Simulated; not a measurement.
Worked calculation: silicon, its oxide and volatile SiO: active and passive oxidation, oxide removal in vacuum and hydrogen. Computed by a small Python program that keeps every step. Command: `OMP_NUM_THREADS=1 python calculate.py 3025583 3025584 out.jsonl sioeq walk`. One thread of a shared host (Intel(R) Xeon(R) Processor @ 2.30GHz), about 0.01 s of CPU time with the checks. Intermediate numbers are printed to about 6 digits and carried at full precision; extremes and crossings named in words are read from the listed rows.

Ideal gases, pure solids, standard pressure 1e5 Pa; N_Si = 49.9 atoms/nm^3, N_ox = 22.1 SiO2/nm^3, masses SiO 44.085 u and O2 31.998 u.

Inputs (values chosen for the exercise, modelled on the Si-O-H system):
```
quantity,value,unit
dH of Si + SiO2 -> 2 SiO(g),696.5,kJ/mol
dS of Si + SiO2 -> 2 SiO(g),332,J/(mol K)
temperature T,1070,K
total pressure p,5000,Pa
oxidant fraction y,0.76,ppm
gas diffusivity of the oxidant at 273 K and 1e5 Pa,0.21,cm^2/s
diffusivity ratio D(SiO)/D(oxidant),0.79,-
boundary layer delta,0.22,cm
oxide thickness d,2.2,nm
evaporation coefficient alpha of SiO,0.0046,-
```

Ambient: O2 in an inert gas.

Constants: R = 8.314462618 J/(mol K); u = 1.6605390666e-27 kg; k_B = 1.380649e-23 J/K; e = 1.602176634e-19 C; N_A = 6.02214076e+23 1/mol.

## SiO pressure over Si and SiO2

At the Si/SiO2 contact p_eq(SiO) = 1e5 Pa x exp[-(dH - T dS)/(2 R T)]. Free evaporation: flux = alpha p_eq/sqrt(2 pi M k_B T); two SiO remove one SiO2, so the oxide thins at flux/(2 N_ox).

p_eq(SiO) = 4.68216e-04 Pa

evaporation flux = 0.0261283 1/(nm^2 s)

thinning rate = 5.91137e-04 nm/s

time to remove the oxide in vacuum = 3721.64 s

p_eq rises a decade for each 63 K. Caution: real oxides go by voids that nucleate and spread, which takes longer than uniform thinning.

## Active or passive

At the Si/SiO2 contact p_eq(SiO) = 1e5 Pa x exp[-(dH - T dS)/(2 R T)]. Wagner's model: across one boundary layer the oxidant flows in and SiO out, 2 Si + O2 -> 2 SiO, so p_SiO(surface) = 2 p_ox/ratio of diffusivities. Oxide forms when this reaches p_eq: p_c = (1/2) [D(SiO)/D(ox)] p_eq. D = D0 (T/273)^1.75 (1e5/p); etch rate when active = 2 D p_ox/(delta k_B T N_Si). The oxidant pressure at the surface is taken as zero. p_ox = y p.

oxidant pressure p_ox = 0.0038 Pa

critical pressure p_c = 1.84945e-04 Pa

p_ox/p_c = 20.5466

etch rate at min(p_ox, p_c) = 0.0627510 nm/min

temperature above which the surface stays bare = 1159.54 K

Passive: oxide covers the surface; the rate given is the largest active one, reached just below p_c.

## Removing the oxide in this ambient

The net loss of SiO is the evaporation flux alpha p_eq/sqrt(2 pi M k_B T) in series with diffusion, D(SiO) p_eq/(delta k_B T) with D(SiO) = ratio x D0 (T/273)^1.75 (1e5/p), less the oxidant supply, p_ox/p_c times that diffusion flux; time = 2 N_ox d/flux; none if the net flux is not positive (shown as 0).

net flux of SiO = 0 1/(nm^2 s)

bake time = 0 s

The oxide cannot be removed at this T.

## The boundary against temperature

The formulas are those given above.

Boundary:
```
T (K),p_eq(SiO) (Pa),p_c (Pa),p_c/p (ppm),"largest etch rate, at p_ox = p_c (nm/min)",state at p_ox
973,9.45484e-06,3.73466e-06,7.46933e-04,1.17998e-03,passive
1048,2.05859e-04,8.13141e-05,1.62628e-02,2.71629e-02,passive
1123,2.97014e-03,1.17321e-03,2.34641e-01,4.12761e-01,passive
1198,3.06791e-02,1.21182e-02,2.42365e+00,4.47529e+00,active
1273,2.40668e-01,9.50639e-02,1.90128e+01,3.67432e+01,active
1348,1.50124e+00,5.92990e-01,1.18598e+02,2.39251e+02,active
1423,7.72105e+00,3.04981e+00,6.09963e+02,1.28149e+03,active
1498,3.37043e+01,1.33132e+01,2.66264e+03,5.81373e+03,active
```

From 973 to 1498 K the tolerated oxidant rises by 6.6 decades, with the slope dH/2 = 3.61 eV. The given ambient is active in 5 of the eight rows. At 973 K a bare surface needs under 3.7e-6 Pa of oxidant, which is why cool epitaxy needs ultraclean gas, low pressure or high vacuum.

Checks made by the program: van 't Hoff slope (relative difference below 1e-10).
